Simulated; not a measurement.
# Interstitial-substitutional diffusion of a fast metal impurity in a wafer (kick-out and dissociative mechanisms), step by step

A worked calculation. Computed by a small Python program that keeps every step. Command: `OMP_NUM_THREADS=1 python calculate.py 3018368 3018369 out.jsonl kickout walk`. One thread of a shared host (Intel(R) Xeon(R) Processor @ 2.30GHz), about 0.2 s of CPU time with the checks. Intermediate numbers are printed to about 6 digits and carried at full precision; extremes and crossings named in words are read from the listed rows.

The metal moves as an interstitial A_i and dissolves on lattice sites either by kicking out a self-interstitial (A_i = A_s + I) or by filling a vacancy (A_i + V = A_s). With A_i at its solubility, local equilibrium and c = C_s/C_s*, self-interstitials and vacancies obey C_I/C_I* = 1/c and C_V/C_V* = c.

Inputs (values chosen for the exercise, loosely like those of a heavy transition metal in silicon):
```
quantity,value,unit
prefactor of D_i C_i*,5e+22,1/(cm s)
energy of D_i C_i*,3.12,eV
prefactor of D_I C_I*,1.3e+26,1/(cm s)
energy of D_I C_I*,4.91,eV
prefactor of D_V C_V*,5.7e+22,1/(cm s)
energy of D_V C_V*,4.14,eV
prefactor of the solubility C_s*,3.4e+24,1/cm^3
energy of C_s*,2.08,eV
temperature T,825,C
wafer thickness d,775,um
time t,2900,s
```

Constants: k_B = 8.617333262e-05 eV/K.

## Effective diffusivities

Each transport product and the solubility is prefactor x exp(-energy/(k_B T)). D_A = D_i C_i*/C_s*, D_K = D_I C_I*/C_s*, D_F = D_V C_V*/C_s*. Temperatures in kelvin are T(C) + 273.15.

solubility C_s* = 9.67525e+14 1/cm^3

D_A = 2.48075e-07 cm^2/s

D_K = 3.93230e-12 cm^2/s

D_F = 5.89340e-12 cm^2/s

D_A is 25000 times D_K + D_F: in a crystal free of sinks, and as long as D_K/c stays well below D_A, the removal of self-interstitials or the supply of vacancies limits its uptake.

## Diffusivity against concentration

In defect-free silicon dc/dt = d/dx [(D_K/c^2 + D_F) dc/dx], c = 1 at both faces. D_K = D_I C_I*/C_s* and D_F = D_V C_V*/C_s*. The two terms are equal at c* = sqrt(D_K/D_F). Take c = 1, 0.5, 0.2, 0.1, 0.03 and 0.01.

c* = 0.816846

Effective diffusivity (cm^2/s):
```
c,kick-out term,total
1.00,3.93230e-12,9.82570e-12
0.50,1.57292e-11,2.16226e-11
0.20,9.83075e-11,1.04201e-10
0.10,3.93230e-10,3.99123e-10
0.03,4.36922e-09,4.37511e-09
0.01,3.93230e-08,3.93289e-08
```

## Closed forms

Pure kick-out: the centre rises as c_m = (2/d) sqrt(pi D_K t) while c_m is small. Pure dissociative or sink-rich cases give erfc profiles with depth 2 sqrt(D_F t) or 2 sqrt(D_A t). The short time that the interstitial metal needs to fill the wafer is neglected.

centre value c_m, closed form = 0.00488456

depth 2 sqrt(D_F t) = 2.61464 um

depth 2 sqrt(D_A t) = 536.439 um

Caution: the depth 2 sqrt(D_A t) exceeds half the wafer, so in a sink-rich wafer the profiles from the two faces overlap and a single erfc no longer holds.

## Profile at time t

Numerical solution on half the wafer: 70 cells graded towards the face (edges at (d/2)(j/70)^2.5), flux = -gradient of the potential u = -D_K/c + D_F c, start c = 1e-4, stiff integration with tolerance 1e-6; results hold three digits (further zeros are padding). Metal per area = 2 C_s* x integral of c over the half wafer.

Profile:
```
depth (um),c,erfc with D_F alone
0.78,0.523,0.673
1.9,0.269,0.304
3.9,0.141,0.0349
12,0.0509,< 1e-7
39,0.0189,< 1e-7
78,0.0111,< 1e-7
160,0.00684,< 1e-7
270,0.00527,< 1e-7
370,0.00489,< 1e-7
```

centre value c, numerical = 0.00489

metal dissolved per area = 1.02e+12 1/cm^2

c drops to 0.0509 within 3 % of the half thickness and is 0.00489 at the centre: a U-shaped profile, since D_K/c^2 is small at the faces and large inside. The closed form gives 0.00488 at the centre.

Checks made by the program: numerical centre value without vacancies against the square-root law, at c_m = 0.03 (relative difference 3e-03).
